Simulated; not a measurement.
# Self-consistent Fermi level with native defects, at growth and after a quench, step by step

A worked calculation. Computed by a small Python program that keeps every step. Command: `OMP_NUM_THREADS=1 python calculate.py 3004423 3004424 out.jsonl scfermi walk`. One thread of a shared host (Intel(R) Xeon(R) Processor @ 2.30GHz), about 0.07 s of CPU time with the checks. Intermediate numbers are printed to about 6 digits and carried at full precision; extremes and crossings named in words are read from the listed rows.

Energies are counted from the top of the valence band (VBM); when the gap shrinks with temperature the conduction band moves and the levels stay. The added dopant is taken as fully ionised. D and A draw on one reservoir with opposite signs, as the two vacancies of a compound do.

Inputs (values chosen for the exercise, with bands modelled on ZnO): gap E_g at 300 K = 3.37 eV; slope -dE_g/dT above 300 K = 0.00051 eV/K; electron mass m_e = 0.272 m_0; valleys M_c = 1; hole mass m_h = 0.814 m_0; E_f of the neutral native donor D = 3.005 eV; E_f of the neutral native acceptor A = 2.473 eV; shift s of the chemical potential = -0.19 eV; site density N_s = 4.9e+22 cm^-3; dopant density N_X = 3.9e+19 cm^-3; growth temperature T_g = 1360 K; temperature of use T = 300 K.

Added shallow dopant: donor.

levels of D above the VBM, most positive state first (eV): [1.37, 1.38, 2.6]

levels of A above the VBM, (0/-1) first (eV): [0.863, 1.86]

Constants: m_0 = 9.1093837015e-31 kg; k_B = 1.380649e-23 J/K; h = 6.62607015e-34 J s; k_B = 8.617333262e-05 eV/K.

## Formation energies at E_F = 0

E_f(D, 0) = input + s and E_f(A, 0) = input - s; E_f(q, E_F = 0) follows from the levels, eps(q/q-1) = E_f(q - 1) - E_f(q) at E_F = 0.

E_f(q, E_F = 0) (eV): D(+3) -2.535, D(+2) -1.165, D(+1) 0.215, D(0) 2.815, A(0) 2.663, A(-1) 3.526, A(-2) 5.386

## Bands at growth

E_g(T) = E_g - slope x max(0, T - 300 K). N_c = 2 M_c (2 pi m_e k_B T/h^2)^(3/2) and N_v = 2 (2 pi m_h k_B T/h^2)^(3/2), masses in units of m_0. At growth T = T_g.

E_g(T_g) = 2.8294 eV

N_c(T_g) = 3.43599e+19 cm^-3

N_v(T_g) = 1.77883e+20 cm^-3

k_B T_g = 0.117196 eV

## Charges across the gap at T_g

n = N_c F_1/2((E_F - E_g)/k_B T), p = N_v F_1/2(-E_F/k_B T). F_1/2(eta) = (2/sqrt(pi)) int_0^infinity sqrt(x)/(1 + exp(x - eta)) dx, by the trapezoid rule in t = sqrt(x) with step 0.02 up to t = 12 (for eta < -12 by exp(eta) - exp(2 eta)/2^(3/2)). In equilibrium c_q = N_s exp(-(E_f(q, 0) + q E_F)/k_B T). Net charge = p - n + sum q c_q + N_X; the log ratio is ln(positive charge/negative charge). Entries near or above N_s lie outside the dilute limit and only show that E_F cannot go there.

Densities (cm^-3):
```
E_F (eV)            n            p  charge on D  charge on A  log ratio
0.141     3.74625e+09  4.85184e+19  9.85836e+30  1.40067e+10    47.7661
0.566     1.40775e+11  1.41734e+18  1.85912e+26  5.26358e+11    33.2611
0.990     5.24508e+12  3.81452e+16  3.68718e+21  1.96341e+13    18.8246
1.415     1.97098e+14  1.01518e+15  1.78600e+17  7.69992e+14    10.6094
1.839     7.34302e+15  2.72469e+13  1.24756e+15  7.33614e+16     6.1806
2.264     2.75175e+17  7.25081e+11  3.19285e+13  6.58532e+19    -0.5280
2.688     9.34266e+18  1.94608e+10  8.56062e+11  9.00232e+22    -7.7444
```

## Equilibrium at growth

E_F is the root of the log ratio, by 50 bisections between -0.5 eV and E_g + 0.5 eV.

E_F at growth = 2.23270 eV

n at growth = 2.10826e+17 cm^-3

p at growth = 9.47019e+11 cm^-3

Defects at growth:
```
state  E_f (eV)    c (cm^-3)
D(+3)   4.16311  1.83175e+07
D(+2)   3.30041  2.88274e+10
D(+1)   2.44770  4.16572e+13
D(0)    2.81500  1.81383e+12
A(0)    2.66300  6.63538e+12
A(-1)   1.29330  7.89962e+17
A(-2)   0.92059  1.89996e+19
```

total D = 4.34999e+13 cm^-3

total A = 1.97896e+19 cm^-3

The largest part of the positive charge comes from the dopant (100 %) and that of the negative charge from charged A (99 %).

## After the quench to T

After a quench the totals of D and A stay as grown, and each is shared among its charge states with weights exp(-(E_f(q, 0) + q E_F)/k_B T).

E_F after the quench = 1.95052 eV

n after the quench = 5.07328e-06 cm^-3

p after the quench = 3.14874e-14 cm^-3

Frozen defects:
```
state    c (cm^-3)  share of its total
D(+3)  2.00314e-06         4.60493e-20
D(+2)  1.13265e+04         2.60380e-10
D(+1)  4.34999e+13         1.00000e+00
D(0)   5.34297e+02         1.22827e-11
A(0)   3.11301e-01         1.57305e-20
A(-1)  5.79149e+17         2.92653e-02
A(-2)  1.92104e+19         9.70735e-01
```

The material is insulating: E_F lies so deep that free carriers are negligible. Carriers of the sign that the dopant should give amount to 1.3e-23 % of its density.

## Slow cooling against a quench

Each E_F by bisection; full equilibrium lets the defects form and vanish at every T.

Two histories (densities in cm^-3):
```
T (K)  E_F, equilibrium (eV)            n            p  all defects  E_F, frozen (eV)    n, frozen    p, frozen
1150                 2.30473  4.54840e+16  1.09794e+10  1.95862e+19           2.20414  1.64895e+16  3.02969e+10
940                  2.37587  5.19241e+15  1.86804e+07  1.95141e+19           2.14360  2.95203e+14  3.28603e+08
720                  2.45012  1.52122e+14  4.85003e+02  1.95006e+19           2.07726  3.73498e+11  1.97538e+05
510                  2.52096  3.67547e+11  5.00331e-06  1.95000e+19           2.01389  3.58512e+06  5.12941e-01
300                  2.59180  3.00777e+05  5.31105e-25  1.95000e+19           1.95052  5.07328e-06  3.14874e-14
```

At 300 K equilibrium would leave 1.95e19 defects per cm^3 against 1.98e19 frozen in, and E_F differs by -0.641 eV. Both histories end semi-insulating. Real samples lie between, set by the temperature at which diffusion stops.

Checks made by the program: neutrality at growth (relative difference below 1e-10).
